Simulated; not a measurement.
# Changing the ionised impurity density N_I

Model: scattering rates of a carrier in a spherical band by Fermi's golden rule. Computed by a small Python program. Command: `OMP_NUM_THREADS=1 python calculate.py 3018335 3018336 out.jsonl scatter sweep`. One thread of a shared host (Intel(R) Xeon(R) Processor @ 2.30GHz), about 0.01 s of CPU time with the checks.

For isotropic or elastic processes the rate listed is the momentum relaxation rate; for polar optical scattering the out-scattering rate W and the momentum rate W (1 - (k'/k) <cos>) differ. Transfer to upper valleys is left out, so total rates above their minima (about 0.3 eV in GaAs) are too low.

Inputs (values chosen for the exercise, modelled on CdS):

| quantity | value | unit |
|---|---|---|
| effective mass m | 0.203 | m_0 |
| static permittivity eps_s | 8.7 | - |
| high-frequency permittivity eps_inf | 5.3 | - |
| density rho | 4820 | kg/m^3 |
| sound velocity v_l | 4290 | m/s |
| acoustic deformation potential D_A | 8.3 | eV |
| optical phonon energy hbar w | 38.4 | meV |
| piezoelectric coupling K | 0.17 | - |
| temperature T | 200 | K |
| carrier energy E | 210 | meV |
| alloy fraction x | 0.19 | - |
| alloy potential U | 0.55 | eV |
| equivalent cubic lattice constant a | 5.82 | angstrom |

Crystal: polar. Band: parabolic. Impurity formula: Conwell-Weisskopf. Further scattering: alloy.

Constants: eps_0 = 8.8541878128e-12 F/m; e = 1.602176634e-19 C; m_0 = 9.1093837015e-31 kg; hbar = 1.054571817e-34 J s; k_B = 1.380649e-23 J/K; k_B = 8.617333262e-05 eV/K; hbar = 6.582119569e-16 eV s.

Method:
- Parabolic band: E = hbar^2 k^2/(2 m), speed v = hbar k/m, states per spin, volume and energy g(E) = m k/(2 pi^2 hbar^2). Masses are multiplied by m_0 and all formulas are in SI units.
- Singly charged impurities, momentum relaxation: 1/tau = N_I e^4 m (1 + 2 alpha E) Phi/(8 pi (eps_s eps_0)^2 hbar^3 k^3), with alpha = 0 for a parabolic band.
- Conwell-Weisskopf: Phi = ln(1 + y^2), y = 4 pi eps_s eps_0 E N_I^(-1/3)/e^2 (largest impact parameter N_I^(-1/3)/2).
- Phonon occupation N_q = 1/(exp(hbar w/(k_B T)) - 1).
- Acoustic deformation potential (elastic, equipartition, absorption and emission together): 1/tau = 2 pi k_B T D_A^2 g(E)/(hbar rho v_l^2).
- Polar optical, unscreened: W = e^2 w (1/eps_inf - 1/eps_s) m (1 + 2 alpha E') ln|(k + k')/(k - k')| / (4 pi eps_0 hbar^2 k), times N_q for absorption (E' = E + hbar w) and N_q + 1 for emission (E' = E - hbar w > 0), with alpha = 0 for a parabolic band; mean cosine of the angle <cos> = (k^2 + k'^2)/(2 k k') - 1/ln|(k + k')/(k - k')|.
- Momentum rate of a polar process: W (1 - (k'/k) <cos>).
- Piezoelectric (elastic, unscreened, momentum relaxation): 1/tau = e^2 K^2 k_B T m (1 + 2 alpha E)/(2 pi eps_s eps_0 hbar^3 k), with alpha = 0 for a parabolic band.
- Alloy disorder: 1/tau = (2 pi/hbar) Omega x (1 - x) U^2 g(E), Omega = a^3/4 (other conventions for Omega rescale U).
- Rates add: 1/tau_m is the sum, and the mean free path is v tau_m.

One run for each value:

| ionised impurity density N_I (1/cm^3) | ionised-impurity rate (1/s) | momentum relaxation time tau_m (fs) | mean free path (nm) | y |
|---|---|---|---|---|
| 1.00e+14 | 6.6052e+08 | 34.766 | 20.972 | 273.35 |
| 4.20e+14 | 2.5377e+09 | 34.764 | 20.971 | 169.42 |
| 1.80e+15 | 9.8478e+09 | 34.755 | 20.966 | 104.30 |
| 7.50e+15 | 3.6833e+10 | 34.723 | 20.946 | 64.82 |
| 3.20e+16 | 1.3894e+11 | 34.600 | 20.872 | 39.96 |
| 1.30e+17 | 4.9302e+11 | 34.181 | 20.619 | 25.05 |
| 5.60e+17 | 1.8037e+12 | 32.716 | 19.735 | 15.39 |
| 2.40e+18 | 6.3694e+12 | 28.464 | 17.170 | 9.48 |
| 1.00e+19 | 2.1041e+13 | 20.079 | 12.112 | 5.89 |

Describe and explain the trends.

Over the rows, ionised-impurity rate (1/s) rises from 6.61e8 to 2.10e13 (exponent d ln y / d ln x 0.94 between the first rows and 0.84 between the last); momentum relaxation time tau_m (fs) falls from 34.8 to 20.1; mean free path (nm) falls from 21.0 to 12.1. At the low end the exponent of ionised-impurity rate is 0.94, close to 1: each impurity scatters on its own. The impurity rate grows more slowly than N_I because Phi shrinks as the largest impact parameter does: the rate per impurity falls by a factor 3.14 over the table.

Extremes, crossings and ranges named in words are read from the listed rows.
